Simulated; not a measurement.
From acoustic rate back to carrier energy E: scattering rates of a carrier in a spherical band by Fermi's golden rule. Computed by a small Python program. Command: `OMP_NUM_THREADS=1 python calculate.py 3014688 3014689 out.jsonl scatter inv`. One thread of a shared host (Intel(R) Xeon(R) Processor @ 2.30GHz), about 0.01 s of CPU time with the checks.

For isotropic or elastic processes the rate listed is the momentum relaxation rate; for polar optical scattering the out-scattering rate W and the momentum rate W (1 - (k'/k) <cos>) differ. Transfer to upper valleys is left out, so total rates above their minima (about 0.3 eV in GaAs) are too low.

Inputs (values chosen for the exercise, for a model polar semiconductor):
```
quantity                            value    unit
effective mass m                    0.037     m_0
non-parabolicity alpha                1.5    1/eV
density rho                          6970  kg/m^3
sound velocity v_l                   5300     m/s
acoustic deformation potential D_A    4.3      eV
temperature T                         300       K
```

Crystal: polar. Band: Kane. Impurity formula: Brooks-Herring. Further scattering: none.

Constants: k_B = 1.380649e-23 J/K; e = 1.602176634e-19 C; hbar = 1.054571817e-34 J s; m_0 = 9.1093837015e-31 kg.

Method. Kane band: hbar^2 k^2/(2 m) = E (1 + alpha E), speed v = hbar k/(m (1 + 2 alpha E)), states per spin, volume and energy g(E) = m k (1 + 2 alpha E)/(2 pi^2 hbar^2); overlap factors are set to 1. Masses are multiplied by m_0 and all formulas are in SI units. Acoustic deformation potential (elastic, equipartition, absorption and emission together): 1/tau = 2 pi k_B T D_A^2 g(E)/(hbar rho v_l^2).

Question. A run gave the result below. Find the carrier energy E, known to lie between 120 and 220 meV.

acoustic rate = 5.960213e+10 1/s

Answer.

Each step takes the trial c = (a f_b - b f_a)/(f_b - f_a), f being the result less the target and a, b, c the logarithms of the listed values; c replaces end b, the old b replaces a if the sign of f changed, and otherwise f_a is halved.

Scan of the range:
```
carrier energy E (meV)  acoustic rate (1/s)
120                             4.63234e+10
133                             5.05793e+10
147                             5.52486e+10
162                             6.03589e+10
180                             6.66482e+10
199                             7.34822e+10
220                             8.12783e+10
```

False position (Illinois rule, in the logarithm of the input) inside the bracket:
```
step    end a    end b    trial  acoustic rate (1/s)
1     147.000  162.000  159.686          5.95629e+10
2     162.000  159.686  159.799          5.96018e+10
3     162.000  159.799  159.801          5.96025e+10
4     159.799  159.801  159.800          5.96021e+10
```

Acoustic rate rises at every point of a 13-point scan of the range (every second point is shown), so one value fits; it is bracketed by 147 and 162. Answer: carrier energy E = 159.8 meV.
